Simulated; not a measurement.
Worked calculation: photoconductance decay in a wafer: bulk and surface recombination modes, and iron detection by pair splitting. Computed by a small Python program that keeps every step. Command: `OMP_NUM_THREADS=1 python calculate.py 3112919 3112920 out.jsonl pcd walk`. One thread of a shared host (Intel(R) Xeon(R) Processor @ 2.30GHz), about 0.01 s of CPU time with the checks. Intermediate numbers are printed to about 7 digits and carried at full precision; extremes and crossings named in words are read from the listed rows.

Both faces of the wafer have the same S; injection is low and all coefficients are constant. x runs from -W/2 to W/2.

Inputs (values chosen for the exercise, modelled on p-type silicon): thickness W = 525 micrometre; diffusivity D = 30.1 cm^2/s; bulk lifetime tau_b without iron = 120 microsecond; surface recombination velocity S = 550 cm/s; absorption coefficient alpha = 560 1/cm; iron density [Fe] = 1.1e+12 1/cm^3; electron cross section of Fe_i = 1.1e-14 cm^2; effective electron cross section of FeB = 8.2e-16 cm^2; thermal velocity v_th = 1.1e+07 cm/s; boron density N_A = 2.8e+15 1/cm^3; storage temperature T = 298 K.

Constants: k_B = 8.617333262e-05 eV/K.

## Newton steps for the first mode

h = S W/(2 D). Solve f(b) = b sin b - h cos b = 0 from b = (pi/2) sqrt(h/(h + pi^2/4)), with f'(b) = (1 + h) sin b + b cos b; four steps.

h = 0.4796512

Steps:
```
step          b  residual f(b)
0     0.6337073  -1.127995e-02
1     0.6418410   5.345356e-05
2     0.6418028   1.167781e-09
3     0.6418028              0
4     0.6418028              0
```

## Decay rates of the even modes

Even modes cos(a x) obey b tan b = S W/(2 D) with b = a W/2, odd modes sin(a x) obey -b cot b = S W/(2 D); each decays at the rate 1/tau_b + D a^2.

The first four even modes: b, surface rate and decay time:
```
n       b_n  surface rate D a^2 (1/s)  decay time (microsecond)
0  0.641803                     17993                  37.98433
1  3.286515                    471823                   2.08266
2  6.358478                   1766095                   0.56356
3  9.475356                   3921922                   0.25444
```

## Effective lifetime

tau_eff is the decay time of the first mode. The surface time is 1/(D a^2) of that mode; shortcuts for it are W/(2 S), W^2/(pi^2 D) and their sum, whose error is sum/surface time - 1.

tau_eff = 37.98433 microsecond

surface time = 55.57621 microsecond

W/(2 S) = 47.72727 microsecond

W^2/(pi^2 D) = 9.277957 microsecond

error of the sum = 2.571283 %

tau_eff/tau_b = 0.3165361

The surfaces are slow against diffusion, so W/(2 S) is the larger part. tau_eff is only 0.32 of tau_b, so it understates the bulk lifetime.

## Weights of the modes

Light from one face makes n(x, 0) proportional to exp(-alpha (x + W/2)). Only even modes carry the thickness average: weight c_n = [sin b/b] int n cos(a x) dx / (int cos^2(a x) dx x mean n), with int exp(-alpha (x + W/2)) cos(a x) dx = [alpha cos b (1 - E) + a sin b (1 + E)]/(alpha^2 + a^2), E = exp(-alpha W), and int cos^2 = W/2 + sin(2 b)/(2 a).

weights c_0 to c_5: [0.8815041, 0.0819611, 0.0202838, 0.0077336, 0.0035774, 0.0018580]

## The decay curve

Mean density = sum_n c_n exp(-t/tau_n) over 60 modes; the local decay time is -1/(d ln n/dt).

Decay:
```
t / (W^2/(pi^2 D))  t (microsecond)  mean density/start  local decay time (microsecond)
0.02                        0.18556           0.9718137                         8.79928
0.05                        0.46390           0.9467090                        12.41304
0.10                        0.92780           0.9168480                        16.48271
0.20                        1.85559           0.8738602                        22.06497
0.50                        4.63898           0.7890027                        31.82595
1.00                        9.27796           0.6914223                        37.10318
2.00                       18.55591           0.5408463                        37.97093
```

The local decay time goes from 8.80 to 38.0 microsecond against tau_eff = 38.0. Early on higher modes speed the decay, so a fit must start late.

## Iron from pair splitting

Low-injection rates add: 1/tau = 1/tau_eff + v_th sigma [Fe], with sigma of FeB before and of Fe_i after the pairs are split; [Fe] = C (1/tau_after - 1/tau_before), C = 1/(v_th (sigma_i - sigma_FeB)); a 1 % change needs about [Fe] = 0.01 C/tau_eff. The value for FeB is an effective one that includes re-emission from its level.

lifetime with pairs = 27.58724 microsecond

lifetime after splitting = 6.272477 microsecond

factor C = 8.930166e+12 microsecond/cm^3

drop of the lifetime = 77.26312 %

[Fe] for a 1 % change at this tau_eff = 2.351013e+09 1/cm^3

The other recombination paths cancel in the difference of rates, but they set how large the change is: 77 % is easy to see.

## Pairs form again

Association time tau_a = 5.7e5 (T/N_A) exp(0.66 eV/(k_B T)) s with T in K and N_A in 1/cm^3 (an empirical form); the unpaired share is exp(-t/tau_a).

tau_a = 146.7935 min

time until 5 % have paired = 451.7712 s

time until 99 % have paired = 11.26681 h

Checks made by the program: Newton steps against bracketing (relative difference below 1e-10); sum of 400 weights (relative difference 1e-08).
